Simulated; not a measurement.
# Sublimation growth of silicon carbide: vapour species, transport through an inert gas, growth rate and heat balance, step by step

A worked calculation. Computed by a small Python program that keeps every step. Command: `OMP_NUM_THREADS=1 python calculate.py 3121209 3121210 out.jsonl pvt walk`. One thread of a shared host (Intel(R) Xeon(R) Processor @ 2.30GHz), about 0.01 s of CPU time with the checks. Intermediate numbers are printed to about 7 digits and carried at full precision; extremes and crossings named in words are read from the listed rows.

One-dimensional transport from source to seed; both surfaces are in equilibrium with SiC and carbon. Silicon is in excess in the vapour, so the carbon flux sets the growth. Molar volume of SiC 12.47 cm^3/mol; masses 28.09, 68.18 and 52.11 g/mol for Si, Si2C and SiC2.

Inputs (values chosen for the exercise, of the order of those over SiC in contact with graphite):
```
quantity                             value      unit
A(Si)                                12.83         -
B(Si)                                27490         K
A(Si2C)                               14.9         -
B(Si2C)                              34210         K
A(SiC2)                              15.12         -
B(SiC2)                              34030         K
seed temperature T                    2470         K
source less seed temperature            62         K
gap L                                  2.4        cm
inert gas pressure p                   700        Pa
diffusivity at 273 K and 1e5 Pa       0.14    cm^2/s
temperature exponent of D             1.74         -
sticking coefficient alpha               1         -
thermal conductivity of the crystal   0.19  W/(cm K)
heat released per mole of SiC          598    kJ/mol
boule length                           1.8        cm
```

Constants: k_B = 1.380649e-23 J/K; u = 1.6605390666e-27 kg; N_A = 6.02214076e+23 1/mol.

## Vapour at seed and source

log10(p_i/Pa) = A_i - B_i/T. Si/C = (p_Si + 2 p_Si2C + p_SiC2)/(p_Si2C + 2 p_SiC2); the carbon carried is p_Si2C + 2 p_SiC2.

pressures at the seed (Pa): Si 50.17014, Si2C 11.21496, SiC2 22.01264

pressures at the source (Pa): Si 93.96584, Si2C 24.48734, SiC2 47.86649

Si/C in the vapour at the seed = 1.712750

total at the source = 166.3197 Pa

ratio of carbon carried, source over seed = 2.176318

Si is the main species at the seed.

## Transport and growth rate

D = D0 (T_m/273)^n (1e5/p) at the mean temperature T_m. Flux of species i: J_i = (p_source - p_seed)/(R_d + R_i), R_d = k_B T_m L/D, R_i = 2 sqrt(2 pi m_i k_B T_m)/alpha for the two surfaces. Growth rate = (J_Si2C + 2 J_SiC2) V_m/N_A. Excess silicon = (J_Si + 2 J_Si2C + J_SiC2)/(J_Si2C + 2 J_SiC2) - 1.

D = 943.6801 cm^2/s

R_d/R_i for SiC2 = 32.04645

fluxes (1/(cm^2 s)): Si 4.875401e+17, Si2C 1.459265e+17, SiC2 2.854940e+17

growth rate = 0.5344234 mm/h

excess silicon per SiC grown = 0.4853753

time for the boule at this rate = 33.68116 h

Diffusion through the gas limits the rate. These fluxes carry 0.49 silicon atoms per SiC beyond what growth needs; they must escape or react with the walls, and the source is left rich in carbon.

## Self-heating of the growth face

The heat of growth q = rate x heat/V_m must flow back through the boule and raises its face by q h/k. With the back of the boule held at T, the face sits at T + x where x = q(T + x, dT - x) h/k; other heat flows are left out.

heat of growth at the first rate = 0.7118978 W/cm^2

rise of the face x = 6.269749 K

rate with self-heating = 0.4968199 mm/h

loss of rate = 7.036264 %

## Pressure as the throttle

The formulas are those given above.

Against the inert gas pressure:
```
p (Pa)    D (cm^2/s)  R_d/R_i for SiC2   rate (mm/h)
10      6.605761e+04      4.578064e-01  1.190294e+01
30      2.201920e+04      1.373419e+00  7.360741e+00
100     6.605761e+03      4.578064e+00  3.152649e+00
300     2.201920e+03      1.373419e+01  1.197319e+00
1000    6.605761e+02      4.578064e+01  3.776215e-01
3000    2.201920e+02      1.373419e+02  1.277465e-01
10000   6.605761e+01      4.578064e+02  3.852455e-02
30000   2.201920e+01      1.373419e+03  1.286075e-02
80000   8.257201e+00      3.662451e+03  4.825041e-03
```

The exponent d ln(rate)/d ln p is -0.44 between the first rows and -1.00 between the last; R_d equals R_i at p = 22 Pa. At 8e4 Pa the rate is 0.013 of that at 1000 Pa, which is why a high pressure can hold growth back during heat-up. Rows with p below a few times 170 Pa, the vapour pressure of the source, are outside the dilute model.

Checks made by the program: small-dT limit of the rate against the derivative of the pressures (relative difference 6e-06).
